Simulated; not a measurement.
Changing the grain radius R: competing polymorphs of an oxide film: bulk, surface, grain-boundary, dopant and field terms. Computed by a small Python program. Command: `OMP_NUM_THREADS=1 python calculate.py 3020510 3020511 out.jsonl polymorph sweep`. One thread of a shared host (Intel(R) Xeon(R) Processor @ 2.30GHz), about 0.01 s of CPU time with the checks.

Phases: monoclinic m (reference), polar orthorhombic o, tetragonal t. Free energies per formula unit (f.u.); 1 J/m^2 x angstrom^3/nm = 6.241509 meV.

Inputs (values chosen for the exercise, of the order of those of hafnia and zirconia):
```
quantity                                    value          unit
energy of the polar phase o over m             83      meV/f.u.
energy of the tetragonal phase t over m       108      meV/f.u.
entropy of o over m                        0.0077  meV/(f.u. K)
entropy of t over m                         0.067  meV/(f.u. K)
surface energy of m                          2.81         J/m^2
surface energy of o                           2.5         J/m^2
surface energy of t                          2.26         J/m^2
grain-boundary energy over surface energy    0.61             -
volume per formula unit Omega                34.7    angstrom^3
film thickness h                               18            nm
temperature T                                 500             K
dopant content x                              3.1             %
shift of o per % of dopant                   -8.5      meV/f.u.
shift of t per % of dopant                    -20      meV/f.u.
interlayer thickness (SiO2)                   0.9            nm
```

Geometry: columnar grains in a film.

permittivities of m, o, t: 17  29  34

Method:
- Bulk term b = H - T S + (shift) x, zero for m. The undoped bulk turns from m to t at T = H_t/S_t.
- Area per volume: A = 2/h + f_b/R (two free faces; the side wall 2/R is shared by two grains and carries f_b gamma); G = b + gamma Omega A.
- With G = b + gamma Omega A (b the bulk free energy per formula unit, A the area per volume), two phases i, j cross at A_ij = (b_j - b_i)/(Omega (gamma_i - gamma_j)); o has a window only if A_mo < A_ot.
- Grain radii are log-normal by volume with median R and width sigma; the share with A above A* is that with radius below R*, R* = f_b/(A* - 2/h) (all grains if A* <= 2/h), share = (1/2) erfc[-ln(R*/R)/(sqrt 2 sigma)]. Effective permittivity of a layer of thickness h built of such grains, taken in parallel: sum of share x eps; EOT = interlayer + 3.9 h/eps.

One run for each value:
```
grain radius R (nm)  G(o) - G(m) (meV/f.u.)  G(t) - G(o) (meV/f.u.)  share of o  effective permittivity
2.5                                   28.96                  -58.76           0                      34
3.7                                   34.27                  -54.65           0                      34
5.5                                   37.89                  -51.84           0                      34
8.2                                   40.35                  -49.94           0                      34
12.0                                  41.93                  -48.72           0                      34
18.0                                  43.06                  -47.84           0                      34
27.0                                  43.82                  -47.25           0                      34
40.0                                  44.32                  -46.87           0                      34
60.0                                  44.66                  -46.60           0                      34
```

What does the table show?

Over the rows, G(o) - G(m) (meV/f.u.) rises from 29.0 to 44.7; G(t) - G(o) (meV/f.u.) rises from -58.8 to -46.6; share of o does not change.

Caution (all rows): this is an equilibrium ranking; real films often keep the phase that nucleates first on cooling from t.
